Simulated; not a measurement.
Sublimation growth of silicon carbide: vapour species, transport through an inert gas, growth rate and heat balance: one step, computed by a small program.

One-dimensional transport from source to seed; both surfaces are in equilibrium with SiC and carbon. Silicon is in excess in the vapour, so the carbon flux sets the growth. Molar volume of SiC 12.47 cm^3/mol; masses 28.09, 68.18 and 52.11 g/mol for Si, Si2C and SiC2.

Problem. Vapour at seed and source. log10(p_i/Pa) = A_i - B_i/T. Si/C = (p_Si + 2 p_Si2C + p_SiC2)/(p_Si2C + 2 p_SiC2); the carbon carried is p_Si2C + 2 p_SiC2.

Inputs (values chosen for the exercise, of the order of those over SiC in contact with graphite):
```
quantity                      value  unit
A(Si)                         12.83     -
B(Si)                         27460     K
A(Si2C)                       14.89     -
B(Si2C)                       34150     K
A(SiC2)                       15.06     -
B(SiC2)                       34090     K
seed temperature T             2510     K
source less seed temperature     17     K
inert gas pressure p            130    Pa
```

Give: pressures at the seed; pressures at the source; Si/C in the vapour at the seed; total at the source; ratio of carbon carried, source over seed.

Solution.

pressures at the seed (Pa): Si 77.582, Si2C 19.250, SiC2 30.083

pressures at the source (Pa): Si 91.909, Si2C 23.766, SiC2 37.127

Si/C in the vapour at the seed = 1.8405

total at the source = 152.80 Pa

ratio of carbon carried, source over seed = 1.2343

Si is the main species at the seed. Caution: the vapour is not dilute in the inert gas, so convective (Stefan) flow, left out here, raises the flux.
